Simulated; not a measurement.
Worked calculation: gas equilibrium in the Si-H-Cl system over solid silicon: deposition, etching and selectivity. Computed by a small Python program that keeps every step. Command: `OMP_NUM_THREADS=1 python calculate.py 3010231 3010232 out.jsonl sicl walk`. One thread of a shared host (Intel(R) Xeon(R) Processor @ 2.30GHz), about 0.1 s of CPU time with the checks. Intermediate numbers are printed to about 5 digits and carried at full precision; extremes and crossings named in words are read from the listed rows.

Ideal gas over pure silicon; species H2, HCl, SiCl4, SiHCl3, SiH2Cl2, SiCl2; Cl2 and SiH4 are negligible. Pressures in bar.

Inputs (values chosen for the exercise, modelled on the Si-H-Cl system):
```
quantity,value,unit
temperature T,1050,K
pressure p,0.01,bar
source per H2 in the feed y_s,0.065,-
HCl per H2 in the feed y_h,0.014,-
start: log10 p(HCl)/bar,-3,-
largest number of steps,60,-
```

Silicon source: SiH2Cl2.

dH of formation from Si, H2, Cl2 (kJ/mol): HCl -94.54, SiCl4 -663.7, SiHCl3 -500.8, SiH2Cl2 -324.2, SiCl2 -171.2

dS of formation (J/(mol K)): HCl 6.05, SiCl4 -125, SiHCl3 -102, SiH2Cl2 -93.4, SiCl2 36.7

Constants: R = 8.314462618 J/(mol K).

## Equilibrium constants

K_i = exp[-(dH_i - T dS_i)/(R T)]. Eliminating Cl2 with HCl, a species SiH_a Cl_c has p = K_i K_HCl^(-c) p(HCl)^c p(H2)^((a - c)/2) =: Q_i p(HCl)^c p(H2)^((a - c)/2).

log10 K_i: HCl 5.019, SiCl4 26.487, SiHCl3 19.585, SiH2Cl2 11.249, SiCl2 10.434

log10 Q_i: SiCl4 6.4113, SiHCl3 4.5280, SiH2Cl2 1.2111, SiCl2 0.3955

## Ratios in the feed

Per H2: Cl = 2 y_s + y_h, H = 2 + 2 y_s + y_h, Si = y_s. Cl/H is conserved; Si/Cl is not.

Cl/H = 0.067164

Si/Cl in the feed = 0.45139

## Solving for the gas

Two unknowns: for a trial p(HCl), p(H2) follows from the sum of pressures = p; the residual is r = log10[(sum c p)/(2 p(H2) + sum a p)] - log10(Cl/H), the sums running over all species with c chlorine and a hydrogen atoms, HCl included. Newton steps in log10 p(HCl) with a backward difference of 1e-6; where no p(H2) fits (a dash) the trial is lowered by 0.5 and later steps stay below it, by halving; the larger root for p(H2) is taken; stop at |r| < 1e-10.

Iteration:
```
step,log10 p(HCl),p(H2) (bar),residual r
1,-3.0000,-,-
2,-3.5000,0.0092376,1.8132e-01
3,-3.5479,0.0094264,9.2293e-03
4,-3.5506,0.0094349,2.4576e-05
5,-3.5506,0.0094350,1.5070e-10
6,-3.5506,0.0094350,0
```

partial pressures (bar): H2 0.0094350, HCl 2.8145e-04, SiCl4 1.8173e-04, SiHCl3 7.9707e-05, SiH2Cl2 1.2879e-06, SiCl2 2.0871e-05

converged (1 yes, 0 no) = 1

The main silicon carrier is SiCl4, with 64 % of the gaseous silicon.

## Deposition or etching

(Si/Cl) in equilibrium = sum of silicon species/(sum c p). Yield = 1 - (Si/Cl)eq/(Si/Cl)feed: positive for deposition, negative for etching. The feed is at the boundary when y_s/(Cl per H2) equals the equilibrium ratio.

Si/Cl in equilibrium = 0.21953

equilibrium yield = 0.51365

share of chlorine as HCl = 0.21787

Up to 51 % of the silicon fed can deposit. Caution: at this temperature surface kinetics limit the rate, and the equilibrium yield only bounds the size of the real one.

## Temperature

The formulas are those given above.

Shares of the gaseous silicon, Si/Cl and yield (1 - (Si/Cl)eq/(Si/Cl)feed):
```
T (K),SiCl4,SiHCl3,SiH2Cl2,SiCl2,Si/Cl,yield
900,0.68842,0.30448,0.0038192,0.00328,0.25557,0.43381
1000,0.67350,0.29306,0.0043433,0.02909,0.23376,0.48213
1100,0.57182,0.25735,0.0045824,0.16625,0.20537,0.54503
1200,0.29776,0.15540,0.0036352,0.54321,0.18916,0.58093
1300,0.06709,0.04911,0.0017904,0.88201,0.19407,0.57006
1400,0.01032,0.01167,0.0007200,0.97728,0.20377,0.54858
1500,0.00177,0.00303,0.0003053,0.99490,0.21243,0.52938
1600,0.00037,0.00091,0.0001425,0.99858,0.22001,0.51259
```

Si/Cl in equilibrium is least among these rows at 1200 K (0.1892), where the yield peaks at 0.581. On the cool side the chlorosilanes are stable and hold silicon; on the hot side SiCl2, favoured by entropy, takes it back (0.3 % of the gaseous silicon at 900 K, 99.9 % at 1600 K).

## Source concentration

No added HCl in this table; deposit per H2 = y_s x yield.

At T and p:
```
y_s,Cl/H,Si/Cl,yield,deposit per H2
0.001,0.00100,0.00662,0.98676,0.00099
0.003,0.00299,0.02738,0.94524,0.00284
0.01,0.00990,0.10421,0.79159,0.00792
0.03,0.02913,0.18225,0.63550,0.01907
0.06,0.05660,0.21351,0.57298,0.03438
0.1,0.09091,0.22849,0.54302,0.05430
0.2,0.16667,0.24105,0.51790,0.10358
0.35,0.25926,0.24681,0.50638,0.17723
```

The yield falls from 0.987 to 0.506 as the chlorine content rises, because the chlorides go as higher powers of p(HCl). The deposit per H2 still rises in the last row.

Checks made by the program: sum of pressures and Cl/H (relative difference below 1e-10).
